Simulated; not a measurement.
# Sublimation growth of silicon carbide: vapour species, transport through an inert gas, growth rate and heat balance, step by step

A worked calculation. Computed by a small Python program that keeps every step. Command: `OMP_NUM_THREADS=1 python calculate.py 3121452 3121453 out.jsonl pvt walk`. One thread of a shared host (Intel(R) Xeon(R) Processor @ 2.30GHz), about 0.01 s of CPU time with the checks. Intermediate numbers are printed to about 5 digits and carried at full precision; extremes and crossings named in words are read from the listed rows.

One-dimensional transport from source to seed; both surfaces are in equilibrium with SiC and carbon. Silicon is in excess in the vapour, so the carbon flux sets the growth. Molar volume of SiC 12.47 cm^3/mol; masses 28.09, 68.18 and 52.11 g/mol for Si, Si2C and SiC2.

Inputs (values chosen for the exercise, of the order of those over SiC in contact with graphite):
```
quantity                             value      unit
A(Si)                                12.81         -
B(Si)                                27500         K
A(Si2C)                              14.93         -
B(Si2C)                              34240         K
A(SiC2)                              15.16         -
B(SiC2)                              34020         K
seed temperature T                    2410         K
source less seed temperature           140         K
gap L                                 0.61        cm
inert gas pressure p                   250        Pa
diffusivity at 273 K and 1e5 Pa      0.084    cm^2/s
temperature exponent of D             1.65         -
sticking coefficient alpha            0.86         -
thermal conductivity of the crystal   0.29  W/(cm K)
heat released per mole of SiC          553    kJ/mol
boule length                             2        cm
```

Constants: k_B = 1.380649e-23 J/K; u = 1.6605390666e-27 kg; N_A = 6.02214076e+23 1/mol.

## Vapour at seed and source

log10(p_i/Pa) = A_i - B_i/T. Si/C = (p_Si + 2 p_Si2C + p_SiC2)/(p_Si2C + 2 p_SiC2); the carbon carried is p_Si2C + 2 p_SiC2.

pressures at the seed (Pa): Si 25.073, Si2C 5.279, SiC2 11.062

pressures at the source (Pa): Si 106.09, Si2C 31.81, SiC2 65.89

Si/C in the vapour at the seed = 1.7040

total at the source = 203.79 Pa

ratio of carbon carried, source over seed = 5.9700

Si is the main species at the seed. Caution: the vapour is not dilute in the inert gas, so convective (Stefan) flow, left out here, raises the flux.

## Transport and growth rate

D = D0 (T_m/273)^n (1e5/p) at the mean temperature T_m. Flux of species i: J_i = (p_source - p_seed)/(R_d + R_i), R_d = k_B T_m L/D, R_i = 2 sqrt(2 pi m_i k_B T_m)/alpha for the two surfaces. Growth rate = (J_Si2C + 2 J_SiC2) V_m/N_A. Excess silicon = (J_Si + 2 J_Si2C + J_SiC2)/(J_Si2C + 2 J_SiC2) - 1.

D = 1280.9 cm^2/s

R_d/R_i for SiC2 = 5.1390

fluxes (1/(cm^2 s)): Si 4.3475e+18, Si2C 1.3308e+18, SiC2 2.8148e+18

growth rate = 5.1886 mm/h

excess silicon per SiC grown = 0.41142

time for the boule at this rate = 3.8546 h

Diffusion through the gas limits the rate. These fluxes carry 0.41 silicon atoms per SiC beyond what growth needs; they must escape or react with the walls, and the source is left rich in carbon. Caution: rates of several mm/h are above those at which good crystals are usually grown; heat removal and polytype stability then limit.

## Self-heating of the growth face

The heat of growth q = rate x heat/V_m must flow back through the boule and raises its face by q h/k. With the back of the boule held at T, the face sits at T + x where x = q(T + x, dT - x) h/k; other heat flows are left out.

heat of growth at the first rate = 6.3915 W/cm^2

rise of the face x = 38.322 K

rate with self-heating = 4.5109 mm/h

loss of rate = 13.060 %

## Pressure as the throttle

The formulas are those given above.

Against the inert gas pressure:
```
p (Pa)  D (cm^2/s)  R_d/R_i for SiC2  rate (mm/h)
10      3.2023e+04        2.0556e-01   2.5989e+01
30      1.0674e+04        6.1667e-01   1.9476e+01
100     3.2023e+03        2.0556e+00   1.0379e+01
300     1.0674e+03        6.1667e+00   4.4473e+00
1000    3.2023e+02        2.0556e+01   1.4824e+00
3000    1.0674e+02        6.1667e+01   5.1033e-01
10000   3.2023e+01        2.0556e+02   1.5488e-01
30000   1.0674e+01        6.1667e+02   5.1797e-02
80000   4.0028e+00        1.6445e+03   1.9444e-02
```

The exponent d ln(rate)/d ln p is -0.26 between the first rows and -1.00 between the last; R_d equals R_i at p = 49 Pa. At 8e4 Pa the rate is 0.013 of that at 1000 Pa, which is why a high pressure can hold growth back during heat-up. Rows with p below a few times 200 Pa, the vapour pressure of the source, are outside the dilute model.

Checks made by the program: small-dT limit of the rate against the derivative of the pressures (relative difference 6e-06).
